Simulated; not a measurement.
# Interface traps by the conductance method, a continuum of levels: effects of single changes

MOS capacitor on an n-type substrate; psi is the band bending, negative in depletion; only majority carriers are counted. The traps exchange electrons with the conduction band; their admittance lies in parallel with Cd, and that pair in series with Cox and Rs. w = 2 pi f.

Inputs (values chosen for the exercise); band and dielectric values close to those of gallium arsenide:

| symbol | value | unit | meaning |
|---|---|---|---|
| T | 300 | K | temperature |
| eps_r | 12.8 |  | relative permittivity |
| Nd | 3.3e15 | cm^-3 | donor density |
| EOT | 4 | nm | equivalent oxide thickness |
| ps | -0.169 | V | band bending psi |
| sn | 3.7e-16 | cm^2 | capture cross-section for electrons |
| vth | 4.7e7 | cm/s | thermal velocity |
| Dit | 5.7e11 | cm^-2 eV^-1 | interface trap density |
| Rs | 0.14 | ohm cm^2 | series resistance times area |

Constants: q = 1.602176634e-19 C, kB = 1.380649e-23 J/K, Vt = kB T/q, eps0 = 8.8541878128e-14 F/cm where lengths are in cm. Results are converted to the units shown.

Each table varies one quantity; the others keep the values above.

## Admittance against frequency

Cox = 3.9 eps0/EOT, LD = sqrt(eps0 eps_r Vt/(q Nd)), u = psi/Vt, Cd = (eps0 eps_r/(sqrt(2) LD)) |exp(u) - 1|/sqrt(exp(u) - u - 1); ns = Nd exp(u); tau = 1/(sn vth ns), Cit = q Dit (Dit per eV). With x = w tau: Gp/w = Cit ln(1 + x^2)/(2 x), Cp = Cd + Cit arctan(x)/x. Z = Rs + 1/(i w Cox) + 1/(Gp + i w Cp); the bridge reads 1/Z = Gm + i w Cm. Ignoring Rs: Gp/w = w Cox^2 Gm/[Gm^2 + w^2 (Cox - Cm)^2].

Results:

| f (Hz) | x | Gp/w (nF/cm^2) | Cp (nF/cm^2) | Cm (nF/cm^2) | Gm/w (nF/cm^2) | extracted Gp/w (nF/cm^2) |
|---|---|---|---|---|---|---|
| 370 | 0.027967 | 1.2765 | 136.98 | 118.22 | 0.95539 | 1.2826 |
| 880 | 0.066516 | 3.0305 | 136.87 | 118.14 | 2.2686 | 3.0450 |
| 2100 | 0.15873 | 7.1582 | 136.25 | 117.71 | 5.3650 | 7.1924 |
| 5000 | 0.37793 | 16.131 | 132.99 | 115.42 | 12.166 | 16.207 |
| 12000 | 0.90703 | 30.222 | 119.85 | 105.90 | 23.393 | 30.363 |
| 29000 | 2.1920 | 36.636 | 93.289 | 85.202 | 29.957 | 36.823 |
| 68000 | 5.1398 | 29.416 | 70.172 | 65.491 | 25.354 | 29.658 |
| 1.6e5 | 12.094 | 18.849 | 56.916 | 53.482 | 16.947 | 19.251 |
| 9.3e5 | 70.295 | 5.5250 | 47.699 | 44.806 | 6.5926 | 7.3337 |

Estimate the missing row, f = 3.9e5 Hz.

Computed row:

| f (Hz) | x | Gp/w (nF/cm^2) | Cp (nF/cm^2) | Cm (nF/cm^2) | Gm/w (nF/cm^2) | extracted Gp/w (nF/cm^2) |
|---|---|---|---|---|---|---|
| 3.9e5 | 29.479 | 10.484 | 50.438 | 47.444 | 10.102 | 11.310 |

With this row back in the table: Gp/w goes from 1.28 through a maximum of 36.6 (at f = 29000 Hz among the rows listed) to 5.53 nF/cm^2; the exact peak is 36.7 nF/cm^2 at 26200 Hz. Cp falls from 137 towards Cd = 45.7 nF/cm^2 as the traps cease to follow. Among the rows the measured Gm/w is largest at 29000 Hz. In the last row the extracted value is 33 % above the true one: the loss in Rs grows with frequency and passes for traps.

## Sensitivity to the trap density

Same model as above.

At the peak frequency, f = 26199 Hz.

Sensitivity to the trap density:

| Dit (cm^-2 eV^-1) | Cit/Cox | Gp/w (nF/cm^2) | Cm (nF/cm^2) | Gm/w (nF/cm^2) |
|---|---|---|---|---|
| 2.1e10 | 0.003897 | 1.354 | 45.07 | 1.263 |
| 6.4e10 | 0.01188 | 4.126 | 48.51 | 3.729 |
| 2e11 | 0.03712 | 12.89 | 59.30 | 11.26 |
| 6e11 | 0.1114 | 38.68 | 90.12 | 31.23 |
| 1.8e12 | 0.3341 | 116.0 | 174.0 | 75.28 |
| 5.5e12 | 1.021 | 354.6 | 360.9 | 129.4 |
| 1.7e13 | 3.155 | 1096 | 604.8 | 123.4 |

Gp/w is proportional to Dit, while the reading Gm/w goes from 1.26 through a maximum of 129 (at Dit = 5.5e12 among the rows listed) to 123 nF/cm^2, as Dit^(0.97) between the first two rows and Dit^(-0.04) between the last two. Once Cit exceeds Cox the oxide limits the signal, and the extraction rests on the small difference Cox - Cm.

## The peak against band bending

The peak lies at x = 1.9803 with Gp/w = 0.40237 Cit. Dit and sn are taken as constant. The last column is the peak Gm/w reading at that frequency, Z = Rs + 1/(i w Cox) + 1/(Gp + i w Cp); the bridge reads 1/Z = Gm + i w Cm.

The peak against band bending:

| ps (V) | tau (s) | peak frequency (Hz) | Cd (nF/cm^2) | Gm/w there (nF/cm^2) |
|---|---|---|---|---|
| -0.052 | 1.302e-7 | 2.420e6 | 87.14 | 50.23 |
| -0.09 | 5.664e-7 | 5.565e5 | 65.83 | 33.14 |
| -0.129 | 2.560e-6 | 1.231e5 | 53.48 | 30.07 |
| -0.168 | 1.157e-5 | 2.723e4 | 45.83 | 29.84 |
| -0.207 | 5.232e-5 | 6024 | 40.65 | 30.03 |
| -0.246 | 2.365e-4 | 1333 | 36.89 | 30.24 |
| -0.284 | 0.001028 | 306.5 | 34.07 | 30.41 |
| -0.323 | 0.004649 | 67.80 | 31.75 | 30.56 |
| -0.362 | 0.02101 | 15.00 | 29.85 | 30.68 |

The peak frequency falls from 2.42e6 to 15.0 Hz, a decade for every 59.5 mV of band bending, since ns falls as exp(psi/Vt). A bridge working from 100 Hz to 1 MHz sees the peak in 6 of these 9 rows, a window of 0.238 eV. The height of Gp/w stays at 36.7 nF/cm^2, while the reading Gm/w goes from 50.2 through a minimum of 29.8 (at ps = -0.168 V among the rows listed) to 30.7 nF/cm^2. Rs adds its own loss at the high peak frequencies: in the first row the reading is 1.84 times the 27.3 nF/cm^2 of a rerun with Rs = 0.

Computed by a small program: `OMP_NUM_THREADS=1 python calculate.py 2030098 2030099 out.jsonl`, one thread of a shared Intel Xeon 2.30GHz, about 0.01 s for the whole run.
